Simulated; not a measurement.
What moves the results: virtual-crystal alloy A(1-x)B(x) in sp3s* tight binding. A value that a table varies takes the place of the one given here.

sp3s* tight binding, nearest neighbours only: anion (a) at 0, cation (c) at a/4 (1,1,1), orbitals s, px, py, pz, s* on each; k in units of 2 pi/a. With phases e_j = exp(i (pi/2) k.n_j) for n = (1,1,1), (1,-1,-1), (-1,1,-1), (-1,-1,1): g0 = (e1+e2+e3+e4)/4, g1 = (e1+e2-e3-e4)/4, g2 = (e1-e2+e3-e4)/4, g3 = (e1-e2-e3+e4)/4. The diagonal holds the levels Esa, Epa, Exa (s*) and Esc, Epc, Exc. Anion-cation block: <sa|sc> = Vss g0; <sa|xc> = Vsapc g1; <xa|sc> = -Vscpa g1; <xa|xc> = Vxx g0; <xa|yc> = <ya|xc> = Vxy g3, <xa|zc> = <za|xc> = Vxy g2, <ya|zc> = <za|yc> = Vxy g1; <s*a|xc> = Vxapc g1; <xa|s*c> = -Vpaxc g1; y and z take g2 and g3 in place of g1; s-s* and s*-s* vanish.

Virtual crystal: a(x) = (1 - x) aA + x aB (Vegard); the six levels are averaged linearly; the seven couplings follow Harrison's rule, V(x) a(x)^2 = (1 - x) V_A aA^2 + x V_B aB^2. No spin-orbit coupling and no disorder. Gaps are measured from the top of the valence band at Gamma; the Delta value is the minimum on (kx,0,0) for kx from 0.5 to 1.

Parameters, chosen for this exercise (A near a published set for GaP, B for GaAs; such sets place X and L only to about 0.5 eV; the results hold for these values, not for the real material):
- aA = 5.456 angstrom (lattice constant of A)
- aB = 5.655 angstrom (of B)
- pA = (-8.093, 1.125, -2.195, 4.11, 8.495, 7.197, -7.467, 2.154, 5.136, 4.266, 6.328, 4.654, 5.078) eV (order Esa, Epa, Esc, Epc, Exa, Exc, Vss, Vxx, Vxy, Vsapc, Vscpa, Vxapc, Vpaxc)
- pB = (-8.357, 1.039, -2.651, 3.677, 8.622, 6.744, -6.465, 1.962, 5.081, 4.498, 5.786, 4.827, 4.789) eV (the same for B)
- x = 0.31 (fraction of B)

## Gaps across the alloy

Bowing b from E(x) = (1 - x) E(0) + x E(1) - b x (1 - x), taken at x = 0.5.

Gaps (eV):
```
x      a (angstrom)   Gamma   Delta       L
0.000        5.4560  2.8873  2.3403  2.4006
0.125        5.4809  2.7143  2.3048  2.3140
0.250        5.5057  2.5437  2.2699  2.2277
0.375        5.5306  2.3755  2.2355  2.1415
0.500        5.5555  2.2097  2.2017  2.0557
0.625        5.5804  2.0461  2.1683  1.9703
0.750        5.6052  1.8848  2.1354  1.8854
0.875        5.6301  1.7256  2.1030  1.8009
1.000        5.6550  1.5687  2.0711  1.7169
```

bowing (eV): Gamma 0.073, Delta 0.016, L 0.012

The lowest valley changes from the Delta line to L near x = 0.15 and from L to Gamma near x = 0.75 (linear estimate between rows). The bowing is +0.073 (Gamma), +0.016 (Delta) and +0.012 eV (L); a positive value means that the gap sags below the straight line. The virtual crystal leaves out the part of the bowing that comes from disorder and bond relaxation, and this model places the Delta and L valleys only roughly, so crossings, or their absence, can differ from those of the real alloy.

## Two ways to average the couplings

The gaps with the 1/a^2 rule and with a plain linear average of all thirteen parameters.

Gaps (eV):
```
x      Gamma   Delta       L  Gamma, linear  Delta, linear  L, linear
0.10  2.7487  2.3119  2.3314         2.7549         2.3133     2.3342
0.25  2.5437  2.2699  2.2277         2.5565         2.2727     2.2336
0.50  2.2097  2.2017  2.0557         2.2265         2.2052     2.0636
0.75  1.8848  2.1354  1.8854         1.8972         2.1380     1.8913
0.90  1.6941  2.0966  1.7840         1.7000         2.0978     1.7869
```

At x = 0.5 the two rules differ by -16.8 (Gamma), -3.6 (Delta) and -7.9 meV (L), with lattice constants 3.65 % apart: in terms of bowing, b = 4 times the sag at x = 0.5, the rule adds +0.067, +0.014 and +0.032 eV. The ends x = 0 and 1 are the same under both rules.

## Composition and lattice constants

Gaps of the alloy. Each row changes one parameter from the base and keeps the others.

Results:
```
case                 gap Gamma (eV)  gap Delta (eV)  gap L (eV)  kx of the Delta minimum
base                         2.4627          2.2533      2.1863                    1.000
x = 0.26                     2.5302          2.2671      2.2208                    1.000
aA = 5.347 angstrom          2.4564          2.2515      2.1833                    1.000
aB = 5.542 angstrom          2.4704          2.2551      2.1898                    1.000
```

The largest shifts from the base row, up to three for each result and ties (the steps differ in size, so this ranks the rows, not the parameters). gap Gamma (eV): x +0.0675, aB +0.0077, aA -0.0063. gap Delta (eV): x +0.0138, aA -0.0019, aB +0.0018. gap L (eV): x +0.0345, aB +0.0036, aA -0.0029. kx of the Delta minimum: unchanged at the printed digits by x, aA and aB. The lattice constants enter only through the weights of the couplings. L and Delta lie within 0.15 eV, closer than these parameter sets can order them.

(a small program, `OMP_NUM_THREADS=1 python calculate.py 1450657 1450658 out.jsonl`, Intel(R) Xeon(R) Processor @ 2.30GHz, 1 thread, shared host, about 0.05 s.)
